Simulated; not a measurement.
Inside a calculation. Model: transient enhanced diffusion after implantation: plus-n interstitials, dissolving clusters and loss to the surface. Computed by a small Python program that keeps every step. Command: `OMP_NUM_THREADS=1 python calculate.py 3026453 3026454 out.jsonl ted walk`. One thread of a shared host (Intel(R) Xeon(R) Processor @ 2.30GHz), about 0.01 s of CPU time with the checks. Intermediate numbers are printed to about 6 digits and carried at full precision; extremes and crossings named in words are read from the listed rows.

The implant leaves n Q interstitials in clusters at depth R_p. While clusters last they hold the free interstitials at a supersaturation S = C_I/C_I*; interstitials drain to the surface, and the part f_I of the dopant diffusion that uses interstitials speeds up in proportion to S.

Inputs (values chosen for the exercise, modelled on indium in silicon):
```
quantity,value,unit
dopant prefactor D0,0.928,cm^2/s
dopant activation energy E,3.6,eV
interstitial share f_I of the diffusion,0.8,-
prefactor of D_I C_I*,1.7e+26,1/(cm s)
activation energy of D_I C_I*,4.96,eV
prefactor S0 of the supersaturation,2.1e-05,-
energy E_S of the supersaturation,1.63,eV
implant dose Q,2e+13,1/cm^2
interstitials kept per ion n,1.5,-
depth of the damage R_p,27,nm
surface recombination length L_s,13,nm
starting width of the dopant profile sigma_0,34,nm
anneal (peak) temperature T,950,C
ramp rate,100,C/s
```

Anneal: spike.

Constants: k_B = 8.617333262e-05 eV/K.

## Rates at the anneal temperature

D* = D0 exp(-E/(k_B T)); D_I C_I* = P0 exp(-E_I/(k_B T)); S = 1 + S0 exp(E_S/(k_B T)); flux to the surface J = D_I C_I* (S - 1)/(R_p + L_s); D/D* = f_I S + (1 - f_I)/S, taking vacancies as depleted to 1/S. 1 nm = 1e-7 cm. Temperatures in kelvin are T(C) + 273.15.

equilibrium diffusivity D* = 1.36261e-15 cm^2/s

D_I C_I* = 621765 1/(cm s)

supersaturation S = 110.233

flux J = 1.69793e+13 1/(cm^2 s)

enhancement D/D* = 88.1880

## Duration and total effect at this temperature

The clusters last tau = n Q/J. If they dissolve fully at this T, the extra budget is (D/D* - 1) D* tau.

duration tau = 1.76686 s

extra budget if complete = 2.09908e-13 cm^2

For f_I S well above 1 this is f_I n Q (R_p + L_s) D*/(D_I C_I*) = 2.10e-13 cm^2, which does not depend on S.

## The anneal

Spike: T rises from 600 C to the peak at the ramp rate and falls back at a third of that rate, without hold. Trapezoid rule with 4000 equal temperature steps each way. Integrate dN/dt = -J while N > 0 from N = n Q, and d(Dt)/dt = D* (D/D*) while N > 0, D* afterwards; sigma^2 = sigma_0^2 + 2 (Dt).

budget (Dt) with the transient = 2.84186e-13 cm^2

budget without it = 1.84662e-15 cm^2

share of interstitials left = 0.174309

final width sigma = 34.8258 nm

width without the transient = 34.0054 nm

17 % of the interstitials remain and will act in later steps. The budget is 154 times the equilibrium one. It exceeds the extra budget for removal at the peak temperature, since interstitials released on the cooler ramps move the dopant further. Caution: a constant S is a simplification: real clusters ripen, so S falls during the anneal; extrinsic diffusion, dopant clustering and the effect of the surface on the dopant profile are ignored.

## Complete anneals at different temperatures

Each row is isothermal and lasts just tau = n Q/J; total budget D* (D/D*) tau, equilibrium part D* tau; sigma^2 = sigma_0^2 + 2 (Dt).

Removing all clusters:
```
T (C),S,tau (s),total budget (cm^2),equilibrium part (cm^2),sigma (nm)
700,5804.79,5.91584e+03,5.78967e-12,1.24674e-15,48.1034
750,2245.85,8.49671e+02,2.62168e-12,1.45918e-15,40.9919
800,949.64,1.46224e+02,1.27857e-12,1.68296e-15,37.5728
850,433.84,2.94326e+01,6.65182e-13,1.91656e-15,35.9032
900,212.15,6.79176e+00,3.66352e-13,2.15853e-15,35.0610
950,110.23,1.76686e+00,2.12316e-13,2.40754e-15,34.6188
1000,60.51,5.10922e-01,1.28888e-13,2.66234e-15,34.3770
1050,34.94,1.62267e-01,8.16969e-14,2.92181e-15,34.2394
1100,21.17,5.60252e-02,5.39688e-14,3.18492e-15,34.1584
```

tau falls by a factor 110000 from the first row to the last, with an activation energy near E_I - E_S = 3.33 eV. The total budget goes from 5.79e-12 to 5.40e-14 cm^2: a hotter anneal gives less diffusion, as D*/(D_I C_I*) falls with an energy E_I - E = 1.36 eV. This is why damage is removed hot and fast.

Checks made by the program: equilibrium budget against adaptive quadrature (relative difference 5e-07).
